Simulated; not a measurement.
Inputs raised by 10 %, one at a time: diffusion-limited precipitation (Ham) of oxygen in silicon, with curvature and internal gettering. Computed by a small Python program. Command: `OMP_NUM_THREADS=1 python calculate.py 3006667 3006668 out.jsonl oxyprecip sens`. One thread of a shared host (Intel(R) Xeon(R) Processor @ 2.30GHz), about 0.02 s of CPU time with the checks.

N equal spheres grow from a supersaturated solution; each draws the steady flux of an isolated sphere, and the matrix concentration C falls as they grow.

Inputs (values chosen for the exercise, modelled on interstitial oxygen and iron in Czochralski silicon):
```
quantity                                 value    unit
oxygen concentration C0                8.9e+17  1/cm^3
solubility prefactor                   7.8e+22  1/cm^3
solubility energy                         1.51      eV
diffusion prefactor                       0.14  cm^2/s
diffusion energy                          2.55      eV
oxygen density in the precipitate C_p  4.6e+22  1/cm^3
interface energy gamma                    0.53   J/m^2
precipitate density N                  1.9e+09  1/cm^3
starting radius r0                           2      nm
temperature T                              925       C
time t                                     2.3       h
metal diffusion prefactor                0.001  cm^2/s
metal diffusion energy                    0.67      eV
gettering temperature T_g                  600       C
```

Constants: k_B = 8.617333262e-05 eV/K; k_B = 1.380649e-23 J/K.

Method:
- C* and D are prefactor x exp(-energy/(k_B T)); S = C0/C*; capillary length l = 2 gamma/(C_p k_B T); critical radius r_c = l/ln S (strain ignored).
- Temperatures in kelvin are T(C) + 273.15.
- Final radius without curvature: r_f = (r0^3 + 3 (C0 - C*)/(4 pi N C_p))^(1/3); time constant tau = 1/(4 pi N D r_f). Early law: r^2 = r0^2 + 2 D t (C0 - C*)/C_p.
- dr/dt = D (C - C* exp(l/r))/(C_p r), C = C0 - (4 pi/3) N C_p (r^3 - r0^3), integrated adaptively (tolerance 1e-10); oxygen precipitated = C0 - C, its share of the excess = (C0 - C)/(C0 - C*).
- The precipitates act as perfect sinks: tau_g = 1/(4 pi N r D_m) with r after the time t, D_m = prefactor x exp(-energy/(k_B T_g)); mean spacing N^(-1/3).

Runs:
```
input moved                           from          to  radius r (nm)  time constant tau (h)  critical radius r_c (nm)  gettering time tau_g (s)
base run                                 -           -          9.167                    333                    0.4294                     336.5
diffusion prefactor (cm^2/s)          0.14       0.154          9.595                    303                    0.4294                     321.5
diffusion energy (eV)                 2.55       2.805          3.265                   3939                    0.4294                     945.0
interface energy gamma (J/m^2)        0.53       0.583          9.160                    333                    0.4724                     336.8
precipitate density N (1/cm^3)  1900000000  2090000000          9.167                    313                    0.4294                     305.9
starting radius r0 (nm)                  2         2.2          9.214                    333                    0.4294                     334.8
solubility prefactor (1/cm^3)      7.8e+22    8.58e+22          9.143                    334                    0.4424                     337.4
```

Exponents ln(y'/y) / ln(x'/x):
```
input                   radius r  time constant tau  critical radius r_c  gettering time tau_g
diffusion prefactor        0.480             -1.000                0.000                -0.480
diffusion energy         -10.832             25.913                0.000                10.832
interface energy gamma    -0.007              0.000                1.000                 0.007
precipitate density N      0.000             -0.667                0.000                -1.000
starting radius r0         0.054              0.000                0.000                -0.054
solubility prefactor      -0.027              0.014                0.313                 0.027
```

Among the inputs moved here: radius r answers most in size to diffusion energy (exponent -10.832), next to diffusion prefactor (+0.480); its exponent is below 0.0005 for precipitate density N. Its exponent 0.000 in precipitate density N: particles grow independently. Time constant tau answers most in size to diffusion energy (exponent +25.913), next to diffusion prefactor (-1.000); its exponent is below 0.0005 for interface energy gamma, starting radius r0. Its exponent -0.667 in precipitate density N: tau goes as 1/(N r_f), with r_f as N^(-1/3). Critical radius r_c answers most in size to interface energy gamma (exponent +1.000), next to solubility prefactor (+0.313); its exponent is below 0.0005 for diffusion prefactor, diffusion energy, precipitate density N, starting radius r0. Its exponent +1.000 in interface energy gamma: Gibbs-Thomson. Gettering time tau_g answers most in size to diffusion energy (exponent +10.832), next to precipitate density N (-1.000). Its exponent -1.000 in precipitate density N: more sinks of the same size.

Caution (all rows): one size class, no nucleation, no strain and no self-interstitials: real distributions coarsen, and the sinks work only while the metal is supersaturated.
